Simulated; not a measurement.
Worked calculation: low-temperature mobility of a two-dimensional electron gas with static screening. Computed by a small Python program that keeps every step. Command: `OMP_NUM_THREADS=1 python calculate.py 3027747 3027748 out.jsonl twodeg walk`. One thread of a shared host (Intel(R) Xeon(R) Processor @ 2.30GHz), about 0.01 s of CPU time with the checks. Intermediate numbers are printed to about 6 digits and carried at full precision; extremes and crossings named in words are read from the listed rows.

One subband is filled, the gas is degenerate and scatters at the Fermi circle; one permittivity serves on both sides of the interface. All formulas are in SI units, masses times m_0. Piezoelectric and polar phonons are left out, and n_s is taken as set by a gate, independent of N_i.

Inputs (values chosen for the exercise, modelled on a GaAs heterojunction):
```
quantity                                        value    unit
in-plane mass m                                0.0656     m_0
mass across the layer m_z                      0.0675     m_0
permittivity eps                                   13       -
valley degeneracy g_v                               1       -
sheet density n_s                             2.6e+11  1/cm^2
depletion charge N_d                          6.6e+10  1/cm^2
roughness height Delta                           0.71      nm
correlation length Lambda                         2.8      nm
remote charge density N_i                     5.3e+10  1/cm^2
distance d of the charges from the interface       15      nm
density rho                                      5320  kg/m^3
sound velocity v_l                               5140     m/s
deformation potential D_A                          11      eV
temperature T                                      20       K
```

Wave function: Fang-Howard. Roughness spectrum: exponential.

Constants: m_0 = 9.1093837015e-31 kg; e = 1.602176634e-19 C; eps_0 = 8.8541878128e-12 F/m; hbar = 1.054571817e-34 J s; k_B = 1.380649e-23 J/K.

## Fermi circle, screening and layer thickness

k_F = sqrt(2 pi n_s/g_v); E_F = hbar^2 k_F^2/(2 m); q_TF = g_v m e^2/(2 pi eps eps_0 hbar^2); Fang-Howard parameter b = [12 m_z e^2 (N_d + 11 n_s/32)/(eps eps_0 hbar^2)]^(1/3), mean depth 3/b; effective field F = e (N_d + n_s/2)/(eps eps_0).

k_F = 0.127813 1/nm

E_F = 9.48795 meV

q_TF = 0.190717 1/nm

b = 0.284344 1/nm

mean depth = 10.5506 nm

effective field F = 0.0272819 MV/cm

q_TF/(2 k_F) = 0.75: screening is weak for back-scattering.

## The integrands at a few angles

Form factors with u = q/b: screening G(q) = [1 + 9u/8 + 3u^2/8]/(1 + u)^3, remote charge P(q) = exp(-q d)/(1 + u)^3. Dielectric function eps(q) = 1 + q_TF G(q)/q, with q = 2 k_F sin(theta/2). Roughness: <|U|^2> = (e F)^2 S(q), S = pi Delta^2 Lambda^2/(1 + q^2 Lambda^2/2)^(3/2). Remote charges: <|U|^2> = N_i [e^2 P(q)/(2 eps eps_0 q)]^2. The last two columns are (m/(pi hbar^3)) <|U|^2>/eps(q)^2.

Integrands (1e9/(s rad)):
```
theta (degrees)  q (1/nm)         G   eps(q)  roughness  remote charges
5                0.011150  0.930836  16.9212     0.1343     1.70587e+03
15               0.033366  0.815205   5.6596     1.1933     5.66058e+02
30               0.066161  0.684479   2.9731     4.2430     1.08184e+02
60               0.127813  0.519279   1.7748    11.1278     4.83993e+00
90               0.180756  0.426548   1.4501    15.2718     3.58666e-01
135              0.236168  0.357516   1.2887    17.2204     2.56809e-02
180              0.255627  0.337964   1.2521    17.4298     1.03917e-02
```

## Interface roughness

1/tau_t = (m/(pi hbar^3)) int_0^pi (1 - cos theta) <|U|^2>/eps(q)^2 dtheta; the quantum rate 1/tau_q drops the factor (1 - cos theta); 200 Gauss-Legendre points in s with theta = pi s^2, s from 0 to 1; mu = e tau_t/m.

tau_t, roughness = 19.7709 ps

tau_q, roughness = 25.9403 ps

roughness mobility = 530083 cm^2/(V s)

tau_t/tau_q, roughness = 0.762170

k_F Lambda = 0.36: the roughness is short against the Fermi wavelength and scatters through large angles.

## Remote charges

The formulas are those given above.

tau_t, charges = 84.2842 ps

tau_q, charges = 2.13369 ps

remote-charge mobility = 2.25977e+06 cm^2/(V s)

tau_t/tau_q, charges = 39.5017

With D = d + 3/b = 25.6 nm, k_F D = 3.27 and q_TF D = 4.87. When both are large, only small angles survive the factor exp(-2 q D) and tau_t/tau_q tends to (2 k_F D)^2, here 42.7, close to the computed ratio.

## Acoustic phonons

Unscreened deformation potential in equipartition: 1/tau = m D_A^2 k_B T I/(rho v_l^2 hbar^3), I = int |psi|^4 dz = 3 b/16 for the Fang-Howard function (used for both wave-function options); mu = e tau/m. Bloch-Grueneisen temperature T_BG = 2 hbar v_l k_F/k_B.

acoustic mobility = 1.61743e+06 cm^2/(V s)

T_BG = 10.0360 K

## All together

At the Fermi circle the rates add, so 1/mu is the sum; sheet resistance 1/(n_s e mu); mean free path hbar k_F mu/e; the quantum time adds the rates 1/tau_q, with the isotropic acoustic rate e/(m mu).

Mobilities:
```
process           mu (cm^2/(V s))  share of 1/mu (%)
roughness                  530083            64.0080
remote charges        2.25977e+06            15.0146
acoustic phonons      1.61743e+06            20.9774
```

mobility mu = 339296 cm^2/(V s)

sheet resistance = 70.7519 ohm

mean free path = 2854.44 nm

Dingle ratio tau_t/tau_q = 6.62866

The largest single share of 1/mu (64 %) belongs to roughness: the field presses the gas against the interface, and the rate goes as F^2. The Dingle ratio of 6.63 marks small-angle scattering by a smooth potential.

Checks made by the program: angular integral against adaptive quadrature (relative difference below 1e-10).
